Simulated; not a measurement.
X-ray photoelectron analysis of a thin oxide on a semiconductor: attenuation lengths, thickness, angle series and band offsets. Inputs raised by 10 %, one at a time. Computed by a small Python program. Command: `OMP_NUM_THREADS=1 python calculate.py 3110477 3110478 out.jsonl xps sens`. One thread of a shared host (Intel(R) Xeon(R) Processor @ 2.30GHz), about 0.01 s of CPU time with the checks.

The same element is seen in the oxide and in the substrate, at nearly the same kinetic energy; films are flat and uniform, and the work function is ignored.

Inputs (values chosen for the exercise, modelled on SiO2 on silicon): photon energy = 1253.6 eV; binding energy of the core level = 99.4 eV; oxide density = 2.2 g/cm^3; oxide formula mass = 60.08 g/mol; valence electrons per oxide formula = 16; oxide gap = 8.9 eV; substrate density = 2.33 g/cm^3; substrate formula mass = 28.09 g/mol; valence electrons per substrate formula = 4; substrate gap = 1.12 eV; oxide thickness d = 0.77 nm; emission angle from the normal = 15 degrees; attenuation length over inelastic mean free path = 0.89; carbon overlayer = 0.062 nm; counts in the two peaks together = 60000; valence band offset used to make the data = 4.49 eV; core level less valence band top, substrate = 98.86 eV; core level less valence band top, thick oxide = 98.45 eV; field in the oxide = 0.85 MV/cm.

Method:
- TPP-2M: lambda = E/(E_p^2 [b ln(c E) - C/E + D/E^2]) in angstrom, E_p = 28.8 sqrt(N_v rho/M), b = -0.10 + 0.944/sqrt(E_p^2 + E_g^2) + 0.069 rho^0.1, c = 0.191/sqrt(rho), U = N_v rho/M, C = 1.97 - 0.91 U, D = 53.4 - 20.8 U, with E = photon energy less binding energy in eV.
- Attenuation length L = factor x lambda.
- R_0 = (rho_o/M_o) L_o/((rho_s/M_s) L_s); peak ratio R = I_ox/I_sub = R_0 [exp(d/(L_o cos theta)) - 1]; hence d = L_o cos theta ln(1 + R/R_0). A carbon layer weakens both peaks alike, by exp(-d_C/(L_o cos theta)) if its L is taken equal to L_o. This R_0 leaves out intrinsic losses from the substrate peak, so calibrated values can be larger.
- With x = d/(L_o cos theta): d ln d/d ln R = (1 - exp(-x))/x = -d ln d/d ln R_0; counting error of R = 1/sqrt(N f (1 - f)), f the oxide share, which times the sensitivity gives that of d; an angle error adds tan(theta) d theta; d is proportional to L_o at fixed R_0. Assumed errors: 5 % in R_0, 1 degree, 5 % in L_o.
- Valence band offset = (E_core - E_v)(substrate) - (E_core - E_v)(oxide) + (core level separation at the interface, oxide less substrate). The separation is made here from the given offset; a uniform field F that raises the binding energy towards the surface shifts the oxide peak by e F <z>, <z> = d/(1 - exp(-x)) - d/x, x = d/(L_o cos theta), being the mean distance from the interface. Conduction band offset = oxide gap - substrate gap - valence band offset.

Runs:
```
input moved                                 from       to  ratio R      R_0  apparent valence band offset (eV)  counting error of d (%)
base run                                       -        -  0.16967  0.55571                             4.5242                   1.0177
photon energy (eV)                        1253.6  1378.96  0.15470  0.55526                             4.5241                   1.0626
oxide density (g/cm^3)                       2.2     2.42  0.18719  0.59845                             4.5242                   0.9807
oxide gap (eV)                               8.9     9.79  0.16871  0.57916                             4.5241                   1.0250
oxide thickness d (nm)                      0.77    0.847  0.18925  0.55571                             4.5278                   0.9674
emission angle from the normal (degrees)      15     16.5  0.17110  0.55571                             4.5242                   1.0137
field in the oxide (MV/cm)                  0.85    0.935  0.16967  0.55571                             4.5276                   1.0177
counts in the two peaks together           60000    66000  0.16967  0.55571                             4.5242                   0.9703
```

Exponents ln(y'/y) / ln(x'/x):
```
input                             ratio R     R_0  apparent valence band offset  counting error of d
photon energy                      -0.969  -0.009                         0.000                0.453
oxide density                       1.031   0.777                         0.000               -0.388
oxide gap                          -0.059   0.433                         0.000                0.075
oxide thickness d                   1.146   0.000                         0.008               -0.532
emission angle from the normal      0.088   0.000                         0.000               -0.041
field in the oxide                  0.000   0.000                         0.008                0.000
counts in the two peaks together    0.000   0.000                         0.000               -0.500
```

Which inputs matter most for each result?

Among the inputs moved here: ratio R answers most in size to oxide thickness d (exponent +1.146), next to oxide density (+1.031); its exponent is below 0.0005 for field in the oxide, counts in the two peaks together. R_0 answers most in size to oxide density (exponent +0.777), next to oxide gap (+0.433); its exponent is below 0.0005 for oxide thickness d, emission angle from the normal, field in the oxide, counts in the two peaks together. Apparent valence band offset answers most in size to oxide thickness d (exponent +0.008), and about equally to field in the oxide (+0.008); its exponent is below 0.0005 for photon energy, oxide density, oxide gap, emission angle from the normal, counts in the two peaks together. Counting error of d answers most in size to oxide thickness d (exponent -0.532), next to counts in the two peaks together (-0.500); its exponent is below 0.0005 for field in the oxide. Its exponent -0.500 in counts in the two peaks together: counting statistics.

Extremes, crossings and ranges named in words are read from the listed rows.
